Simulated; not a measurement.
# Interdiffusion of a quantum well during annealing: blurred potential and shift of the confined levels, step by step

A worked calculation. Computed by a small Python program that keeps every step. Command: `OMP_NUM_THREADS=1 python calculate.py 3022195 3022196 out.jsonl qwi walk`. One thread of a shared host (Intel(R) Xeon(R) Processor @ 2.30GHz), about 0.07 s of CPU time with the checks. Intermediate numbers are printed to about 6 digits and carried at full precision; extremes and crossings named in words are read from the listed rows.

A square well of width w is blurred by Fick diffusion with a constant coefficient; band offsets are linear in composition, masses are uniform, and strain and excitons are ignored.

Inputs (values chosen for the exercise, modelled on InGaAs in GaAs): well width w = 11 nm; electron mass m_e = 0.0553 m_0; hole mass m_h = 0.366 m_0; conduction offset V_c = 0.11 eV; valence offset V_v = 0.07 eV; prefactor D0 = 1.4 cm^2/s; activation energy E = 3.48 eV; anneal temperature T = 790 C; anneal time t = 47 s.

Constants: k_B = 8.617333262e-05 eV/K; hbar^2/(2 m_0) = 3.80998212 eV angstrom^2.

## Diffusion length

D = D0 exp(-E/(k_B T)); L = sqrt(D t); share of well material at the centre erf(w/(4L)); 1 nm = 1e-7 cm. Temperatures in kelvin are T(C) + 273.15.

diffusivity D = 4.46133e-17 cm^2/s

diffusion length L = 0.457911 nm

ratio L/w = 0.0416283

share at the centre = 1

## Levels before the anneal

Square well, ground state: take the lowest root of k tan(k w/2) = kappa, k^2 = E/c, kappa^2 = (V - E)/c, c = hbar^2/(2m) with hbar^2/(2 m_0) in eV angstrom^2.

electron level before the anneal = 25.8291 meV

hole level before the anneal = 5.65990 meV

Caution: the well mass is used in the barriers too; a heavier barrier mass would lower these levels.

## Levels after the anneal

With L = sqrt(D t) and the share at the centre erf(w/(4L)). After the anneal: V(z) = V {1 - (1/2)[erf((w/2 - z)/(2L)) + erf((w/2 + z)/(2L))]}, energies counted from the original well bottom. Finite differences on 3000 points over |z| < w/2 + 6L + 25 nm; shifts are taken against the same grid with cell-averaged square steps. Rise of the bottom = V (1 - share at the centre). Overlap = |<electron|hole>|^2.

shift of the electron level = 0.821 meV

shift of the hole level = 0.471 meV

blue shift of the transition = 1.293 meV

rise of the gap at the centre = 0 meV

overlap = 0.9544

The centre is still intact, so the shift comes from rounded edges that narrow the lower part of the well.

## Shift against diffusion length

First-order estimate for small L: the shift is 2 L^2 V |d(psi^2)/dz| at an edge, with psi the normalised square-well state: psi^2 = cos^2(k z)/(w/2 + 1/kappa) inside, so |d(psi^2)/dz| = k sin(k w)/(w/2 + 1/kappa).

Shifts (meV):
```
L/w   L (nm)  share at the centre  electron    hole      sum  first-order sum
0.02    0.22                    1     0.199   0.116    0.315         0.336253
0.04    0.44                    1     0.761   0.437    1.198          1.34501
0.07    0.77             1.000000     2.203   1.266    3.469          4.11910
0.1      1.1             0.999593     4.284   2.538    6.822          8.40633
0.15    1.65             0.981578     8.927   5.757   14.683          18.9142
0.2      2.2             0.922900    14.479  10.112   24.591          33.6253
0.3      3.3             0.761407    25.594  19.405   44.999          75.6570
0.45    4.95             0.567942    38.444  30.116    68.56          170.228
0.7      7.7             0.386495    51.299  40.435   91.734          411.910
1         11             0.276326    59.701  46.917  106.617          840.633
```

The sum grows as L^1.93 between the first rows (L^2, linear in time, in first order) and as L^0.42 between the last, as it bends towards the limit V_c + V_v less the original levels, 148.5 meV. The first-order form is off by +7 % in the first row and +23 % at L/w = 0.1; it needs L well below the decay length 1/kappa. At L/w = 0.2 the hole level has moved by the larger share of its offset (14.4 % for the hole, 13.2 % for the electron).

Checks made by the program: finite differences against the square-well equation (relative difference 4e-06).
